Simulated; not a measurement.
Worked calculation: short-period [001] superlattice in sp3s* tight binding. Values are carried at full precision from step to step, so a last printed digit may differ when a step is redone from the rounded ones.

sp3s* tight binding, nearest neighbours only: anion (a) at 0, cation (c) at a/4 (1,1,1), orbitals s, px, py, pz, s* on each; k in units of 2 pi/a. With phases e_j = exp(i (pi/2) k.n_j) for n = (1,1,1), (1,-1,-1), (-1,1,-1), (-1,-1,1): g0 = (e1+e2+e3+e4)/4, g1 = (e1+e2-e3-e4)/4, g2 = (e1-e2+e3-e4)/4, g3 = (e1-e2-e3+e4)/4. The diagonal holds the levels Esa, Epa, Exa (s*) and Esc, Epc, Exc. Anion-cation block: <sa|sc> = Vss g0; <sa|xc> = Vsapc g1; <xa|sc> = -Vscpa g1; <xa|xc> = Vxx g0; <xa|yc> = <ya|xc> = Vxy g3, <xa|zc> = <za|xc> = Vxy g2, <ya|zc> = <za|yc> = Vxy g1; <s*a|xc> = Vxapc g1; <xa|s*c> = -Vpaxc g1; y and z take g2 and g3 in place of g1; s-s* and s*-s* vanish.

Inputs chosen for the exercise (A near a published set for InAs, B for GaAs; the strain from their mismatch of about 7 % is left out; the results hold for these values, not for the real material):
```
symbol  value                                                                                         unit  meaning
pA      (-9.561, 0.911, -2.726, 3.726, 7.41, 6.758, -5.602, 1.838, 4.46, 3.035, 5.438, 3.37, 3.902)   eV    order Esa, Epa, Esc, Epc, Exa, Exc, Vss, Vxx, Vxy, Vsapc, Vscpa, Vxapc, Vpaxc
pB      (-8.35, 1.039, -2.661, 3.662, 8.585, 6.741, -6.438, 1.956, 5.093, 4.482, 5.798, 4.837, 4.81)  eV    the same for B
dEv     0.26                                                                                          eV    valence offset: Ev(B) lies this far below Ev(A)
n       1                                                                                                   monolayers of A
m       1                                                                                                   monolayers of B
```

## Band line-up of the two bulk crystals

Edges on the common scale: Ev, the conduction level at Gamma, the minimum on (kx,0,0) for kx from 0.5 to 1, and the level at X.

Edges (eV):
```
crystal       Ev   Gamma  Delta minimum       X
A         0.0000  0.4152         2.2833  2.2833
B        -0.2600  1.2774         1.7733  1.7733
```

For Gamma electrons A is the well, 0.862 eV deep; for X electrons B is, 0.510 eV deep; holes sit in A.

## Shifted levels

Planes alternate anion, cation along [001], a/4 apart; at zero in-plane momentum s, pz, s* form one block. All levels of A are shifted so that its Ev (lower root of [[Epa, Vxx], [Vxx, Epc]]) is 0, and those of B so that its Ev is -dEv. A monolayer is an anion plane and the cation plane above it; an anion between unlike cations takes the mean of the two anion levels; each bond takes the couplings of its cation. Block from an anion to the cation above: U with Vss/2 (s,s), Vsapc/2 (s,z), -Vscpa/2 (z,s), Vxx/2 (z,z), Vxapc/2 (s*,z), -Vpaxc/2 (z,s*); to the cation below: the same with the s-z and s*-z signs reversed. The cell of n + m monolayers is closed with the phase exp(2 pi i q). No spin-orbit coupling. In this block 2 (n + m) levels are filled.

Parameters in the order Esa, Epa, Esc, Epc, Exa, Exc, Vss, Vxx, Vxy, Vsapc, Vscpa, Vxapc, Vpaxc. Find Ev of each set and shift the levels.

Ev before the shift (eV): A 0.0035, B -0.0045

Levels (eV):
```
plane                  s       p      s*
anion A          -9.5645  0.9075  7.4065
cation A         -2.7295  3.7225  6.7545
anion B          -8.6055  0.7835  8.3295
cation B         -2.9165  3.4065  6.4855
interface anion  -9.0850  0.8455  7.8680
```

## The matrix for n = 1, m = 1 at q = 0

Planes in the order a1, c1, a2, c2, ...; the A cations come first.

H (eV):
```
        sa1     za1     *a1     sc1     zc1     *c1     sa2     za2     *a2     sc2     zc2     *c2
sa1  -9.085       0       0  -2.801   1.518       0       0       0       0  -3.219  -2.241       0
za1       0   0.846       0  -2.719   0.919  -1.951       0       0       0   2.899   0.978   2.405
*a1       0       0   7.868       0   1.685       0       0       0       0       0  -2.418       0
sc1  -2.801  -2.719       0  -2.729       0       0  -2.801   2.719       0       0       0       0
zc1   1.518   0.919   1.685       0   3.723       0  -1.518   0.919  -1.685       0       0       0
*c1       0  -1.951       0       0       0   6.755       0   1.951       0       0       0       0
sa2       0       0       0  -2.801  -1.518       0  -9.085       0       0  -3.219   2.241       0
za2       0       0       0   2.719   0.919   1.951       0   0.846       0  -2.899   0.978  -2.405
*a2       0       0       0       0  -1.685       0       0       0   7.868       0   2.418       0
sc2  -3.219   2.899       0       0       0       0  -3.219  -2.899       0  -2.917       0       0
zc2  -2.241   0.978  -2.418       0       0       0   2.241   0.978   2.418       0   3.406       0
*c2       0   2.405       0       0       0       0       0  -2.405       0       0       0   6.485
```

## Levels of the small cell

Diagonalise (s, pz, s* block of a cell with n = 1, m = 1; px and py are apart). The lowest 4 levels are filled. Give the share of the cation weight of the lowest empty level that lies on the A cations, c1.

levels (eV): -12.767  -10.233  -7.383  -0.139  0.812  1.969  2.392  4.551  6.646  7.868  9.655  10.609

share on A cations = 0.577

The lowest empty level is number 5, at 0.812 eV.

## Checks

- Cell of two equal monolayers against the bulk levels at Gamma and X: they agree to 1e-10 or better.

Computed by a small Python program: `OMP_NUM_THREADS=1 python calculate.py 1481486 1481487 out.jsonl` (the numbers bound the seed that draws the inputs); one thread of a shared host (Intel(R) Xeon(R) Processor @ 2.30GHz), about 0.3 s for the whole set of steps.
